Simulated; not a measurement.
# Interface traps by the conductance method, a continuum of levels: what changes with what

MOS capacitor on an n-type substrate; psi is the band bending, negative in depletion; only majority carriers are counted. The traps exchange electrons with the conduction band; their admittance lies in parallel with Cd, and that pair in series with Cox and Rs. w = 2 pi f.

Parameters, values chosen for the exercise; band and dielectric values close to those of gallium arsenide:
- T = 200 K (temperature)
- eps_r = 13 (relative permittivity)
- Nd = 4.9e15 cm^-3 (donor density)
- EOT = 2.3 nm (equivalent oxide thickness)
- ps = -0.057 V (band bending psi)
- sn = 1e-16 cm^2 (capture cross-section for electrons)
- vth = 3.6e7 cm/s (thermal velocity)
- Dit = 1.1e11 cm^-2 eV^-1 (interface trap density)
- Rs = 0 ohm cm^2 (series resistance times area)

Constants: q = 1.602176634e-19 C, kB = 1.380649e-23 J/K, Vt = kB T/q, eps0 = 8.8541878128e-14 F/cm where lengths are in cm. Results are converted to the units shown.

Each table varies one quantity; the others keep the values above.

## The peak against band bending

Cox = 3.9 eps0/EOT, LD = sqrt(eps0 eps_r Vt/(q Nd)), u = psi/Vt, Cd = (eps0 eps_r/(sqrt(2) LD)) |exp(u) - 1|/sqrt(exp(u) - u - 1); ns = Nd exp(u); tau = 1/(sn vth ns), Cit = q Dit (Dit per eV). With x = w tau: Gp/w = Cit ln(1 + x^2)/(2 x), Cp = Cd + Cit arctan(x)/x. The peak lies at x = 1.9803 with Gp/w = 0.40237 Cit. Dit and sn are taken as constant. The last column is the peak Gm/w reading at that frequency, Z = Rs + 1/(i w Cox) + 1/(Gp + i w Cp); the bridge reads 1/Z = Gm + i w Cm.

The peak against band bending:

| ps (V) | tau (s) | peak frequency (Hz) | Cd (nF/cm^2) | Gm/w there (nF/cm^2) |
|---|---|---|---|---|
| -0.034 | 4.076e-7 | 7.732e5 | 132.2 | 5.919 |
| -0.06 | 1.843e-6 | 1.710e5 | 99.01 | 6.165 |
| -0.086 | 8.329e-6 | 3.784e4 | 80.44 | 6.310 |
| -0.112 | 3.765e-5 | 8371 | 68.94 | 6.402 |
| -0.138 | 1.702e-4 | 1852 | 61.14 | 6.466 |
| -0.164 | 7.693e-4 | 409.7 | 55.48 | 6.512 |
| -0.19 | 0.003478 | 90.63 | 51.14 | 6.549 |
| -0.215 | 0.01483 | 21.25 | 47.80 | 6.577 |
| -0.241 | 0.06706 | 4.700 | 44.94 | 6.601 |

Read the table: what changes, and by how much?

The peak frequency falls from 7.73e5 to 4.70 Hz, a decade for every 39.7 mV of band bending, since ns falls as exp(psi/Vt). A bridge working from 100 Hz to 1 MHz sees the peak in 6 of these 9 rows, a window of 0.159 eV. The height of Gp/w stays at 7.09 nF/cm^2, while the reading Gm/w rises from 5.92 to 6.60 nF/cm^2.

## Sensitivity to the trap density

At the peak frequency, f = 2.0357e5 Hz. Z = Rs + 1/(i w Cox) + 1/(Gp + i w Cp); the bridge reads 1/Z = Gm + i w Cm. Ignoring Rs: Gp/w = w Cox^2 Gm/[Gm^2 + w^2 (Cox - Cm)^2].

Sensitivity to the trap density:

| Dit (cm^-2 eV^-1) | Cit/Cox | Gp/w (nF/cm^2) | Cm (nF/cm^2) | Gm/w (nF/cm^2) |
|---|---|---|---|---|
| 4.9e9 | 5.2290e-4 | 0.31589 | 95.794 | 0.27686 |
| 1.1e10 | 0.0011739 | 0.70914 | 96.272 | 0.62111 |
| 2.5e10 | 0.0026679 | 1.6117 | 97.366 | 1.4094 |
| 5.7e10 | 0.0060827 | 3.6746 | 99.865 | 3.2020 |
| 1.3e11 | 0.013873 | 8.3807 | 105.55 | 7.2439 |
| 2.9e11 | 0.030947 | 18.695 | 117.93 | 15.876 |
| 6.5e11 | 0.069365 | 41.904 | 145.37 | 34.203 |
| 1.5e12 | 0.16007 | 96.700 | 207.78 | 72.010 |
| 3.3e12 | 0.35216 | 212.74 | 328.35 | 131.49 |

What does the comparison show?

Gp/w is proportional to Dit, while the reading Gm/w rises from 0.277 to 131 nF/cm^2, as Dit^(1.00) between the first two rows and Dit^(0.76) between the last two.

## Admittance against frequency

Same model as above.

Admittance against frequency:

| f (Hz) | x | Gp/w (nF/cm^2) | Cp (nF/cm^2) | Cm (nF/cm^2) | Gm/w (nF/cm^2) | extracted Gp/w (nF/cm^2) |
|---|---|---|---|---|---|---|
| 2800 | 0.02724 | 0.2399 | 119.5 | 110.7 | 0.2059 | 0.2399 |
| 6100 | 0.05934 | 0.5220 | 119.5 | 110.7 | 0.4479 | 0.5220 |
| 13000 | 0.1265 | 1.106 | 119.4 | 110.6 | 0.9487 | 1.106 |
| 29000 | 0.2821 | 2.392 | 119.1 | 110.3 | 2.053 | 2.392 |
| 62000 | 0.6031 | 4.533 | 117.7 | 109.2 | 3.898 | 4.533 |
| 1.3e5 | 1.265 | 6.656 | 114.5 | 106.4 | 5.746 | 6.656 |
| 2.9e5 | 2.821 | 6.849 | 109.6 | 102.1 | 5.949 | 6.849 |
| 6.3e5 | 6.129 | 5.251 | 105.9 | 98.97 | 4.582 | 5.251 |
| 1.4e6 | 13.62 | 3.383 | 103.8 | 97.11 | 2.959 | 3.383 |
| 2.9e6 | 28.21 | 2.087 | 102.8 | 96.25 | 1.828 | 2.087 |
| 6.4e6 | 62.26 | 1.170 | 102.3 | 95.80 | 1.025 | 1.170 |

Gp/w goes from 0.240 through a maximum of 6.85 (at f = 2.9e5 Hz among the rows listed) to 1.17 nF/cm^2; the exact peak is 7.09 nF/cm^2 at 2.04e5 Hz. Cp falls from 120 towards Cd = 102 nF/cm^2 as the traps cease to follow. Among the rows the measured Gm/w is largest at 2.9e5 Hz.

Computed by a small program: `OMP_NUM_THREADS=1 python calculate.py 2030056 2030057 out.jsonl`, one thread of a shared Intel Xeon 2.30GHz, about 0.01 s for the whole run.
